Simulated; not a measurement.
Worked calculation: Ellingham lines: oxide stability, oxygen pressures, gas ratios and reactions at interfaces. Computed by a small Python program that keeps every step. Command: `OMP_NUM_THREADS=1 python calculate.py 3021241 3021242 out.jsonl elling walk`. One thread of a shared host (Intel(R) Xeon(R) Processor @ 2.30GHz), about 0.01 s of CPU time with the checks. Intermediate numbers are printed to about 6 digits and carried at full precision; extremes and crossings named in words are read from the listed rows.

dG = dH - T dS with constant dH and dS, pure solids at unit activity unless said otherwise, pressures in bar. The gas reaction is 2 CO + O2 -> 2 CO2. Melting, changes of phase, lower oxides and carbides, which would bend or add lines, are left out.

Inputs (values chosen for the exercise, modelled on NiO (oxide 1) and HfO2 (oxide 2)): dH of oxide 1 = -474 kJ/mol O2; dS of oxide 1 = -172 J/(mol K); dH of oxide 2 = -1134 kJ/mol O2; dS of oxide 2 = -196 J/(mol K); dH of the gas reaction = -565 kJ/mol O2; dS of the gas reaction = -174 J/(mol K); metal atoms per O2 in oxide 1, n = 2; activity of metal 1 in an alloy = 0.00014; temperature T = 875 K; gas ratio supplied, reducing over oxidising = 1800; dH of 2 C + O2 -> 2 CO = -223 kJ/mol O2; dS of 2 C + O2 -> 2 CO = 175 J/(mol K).

Reactions per mole of O2: 2 Ni + O2 -> oxide 1; Hf + O2 -> oxide 2. Gas buffer: CO/CO2.

Constants: R = 8.314462618 J/(mol K).

## Free energies and dissociation pressures

dG = dH - T dS; metal and oxide coexist at log10 p(O2) = dG/(R T ln 10).

dG of oxide 1 = -323.5 kJ/mol O2

dG of oxide 2 = -962.5 kJ/mol O2

log10 p(O2) of oxide 1 = -19.3115

log10 p(O2) of oxide 2 = -57.4570

Oxide 2 lies lower, so its metal takes oxygen from the other oxide.

## Displacement at an interface

Metal 2 + oxide 1 -> metal 1 + oxide 2 has dG_x = dG_2 - dG_1 per mole of O2 moved. With metal 1 dissolved at activity a the reaction gains n R T ln a; it is at equilibrium for log10 a* = -dG_x/(n R T ln 10). The lines cross at T_x = (dH_2 - dH_1)/(dS_2 - dS_1).

dG_x, pure metals = -639 kJ/mol O2

dG_x at the activity a = -768.118 kJ/mol O2

log10 a* = 19.0727

Crossing temperature T_x: none between 300 and 2500 K

Metal 2 reduces oxide 1 at any activity of metal 1 up to 1, since a* is not below 1: an interlayer of oxide 2 grows. Compounds of the two metals and mixed oxides are left out and can change the verdict.

## The gas buffer

log10 p(O2) of the gas = dG_gas/(R T ln 10) - 2 log10(ratio); an oxide is in equilibrium with the ratio log10 r* = (dG_gas - dG_oxide)/(2 R T ln 10).

dG of the gas reaction = -412.75 kJ/mol O2

log10 p(O2) of the gas = -31.1499

log10 r* of oxide 1 = -2.66391

log10 r* of oxide 2 = 16.4088

The gas oxidises metal 2 and keeps metal 1 clean: selective oxidation. The window for selective oxidation is 19.07 decades of the ratio wide. Caution: at 1 bar of CO this gas lies below the carbon line and would drop soot, so the ratio cannot be held.

## Temperature at which the supplied gas reduces oxide 1; reduction by carbon

With r* the gas ratio in equilibrium with oxide 1 (a higher ratio reduces it), r* = ratio at T_r = (dH_gas - dH_1)/(dS_gas - dS_1 + 2 R ln ratio), given only if between 300 and 2500 K. Carbon reduces oxide 1 at 1 bar of CO above T_C = (dH_C - dH_1)/(dS_C - dS_1); log10 p(CO) at T = (dG_1 - dG_C)/(2 R T ln 10).

T_r: none between 300 and 2500 K

T_C = 723.343 K

log10 p(CO) = 1.57074

The CO line falls with T because the reaction makes gas, while oxide lines rise, so they cross. Pumping CO down to 1e-6 bar lowers T_C to 435 K, where kinetics, not equilibrium, decide.

## The diagram

dG = dH - T dS for each reaction; the gas line is dG_gas - 2 R T ln(ratio), that is R T ln p(O2) of the supplied gas; the ratio in equilibrium with an oxide is log10 r* = (dG_gas - dG_oxide)/(2 R T ln 10).

Lines (kJ/mol O2):
```
T (K)  oxide 1  oxide 2  supplied gas  log10 r* 1  log10 r* 2
500     -388.0  -1036.0      -540.321    -4.70103     29.1464
650     -362.2  -1006.6      -532.918    -3.60412     22.2877
800     -336.4   -977.2      -525.514    -2.91855     18.0010
950     -310.6   -947.8      -518.111    -2.44948     15.0680
1100    -284.8   -918.4      -510.707    -2.10834     12.9349
1250    -259.0   -889.0      -503.304    -1.84907     11.3138
1400    -233.2   -859.6      -495.900    -1.64536     10.0400
1600    -198.8   -820.4      -486.028    -1.43316      8.7132
```

Oxide 1 is reduced in the supplied gas at all these T. Oxide 2 is stable in the supplied gas at all these T. The gap of log10 r* between the oxides goes from 33.8 to 10.1 decades: it is the difference in dG over 2 R T ln 10. Caution: where the gas line lies below dH_C - T dS_C, the line of 2 C + O2 -> 2 CO, as it does in the colder rows at least, a gas at 1 bar of CO would drop soot.

Checks made by the program: the equilibrium ratio against the equilibrium constant of the reduction (relative difference below 1e-10).
